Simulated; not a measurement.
Hydrogen passivation and dissociation of interface defects with a spread of activation energies: one step, computed by a small program.

All defects start passivated and lose hydrogen by HP -> P + H; no hydrogen is supplied. Activation energies are normally distributed.

Task: A five-point average. b = k_d0 exp(-E_d/k_B T); the active share of one kind of site is 1 - exp(-b t). Gauss-Hermite nodes for a unit normal variable, z = 0, +/-1.355626, +/-2.856970 with weights 0.533333, 0.222076, 0.011257; the energy is E_d + s_d z.

Inputs (values chosen for the exercise, close to those used for dangling bonds at Si/SiO2): mean dissociation energy E_d = 2.66 eV; spread s_d = 0.052 eV; prefactor k_d0 = 3.2e+13 1/s; anneal temperature T = 520 K; anneal time t = 10000 s.

Ambient: vacuum.

Constants: k_B = 8.617333262e-05 eV/K.

Give: Nodes; active share, five points.

Result:

Nodes:
```
z            weight  energy (eV)  rate (1/s)  active share
-2.856970  0.011257        2.511   1.461e-11     1.461e-07
-1.355626  0.222076        2.590   2.558e-12     2.558e-08
0.000000   0.533333        2.660   5.306e-13     5.306e-09
1.355626   0.222076        2.730   1.100e-13     1.100e-09
2.856970   0.011257        2.809   1.927e-14     1.927e-10
```

active share, five points = 1.040e-08

The run behind this took 0.01 s (wall time) on one thread of Intel Xeon at 2.3 GHz. The host was shared with other jobs.
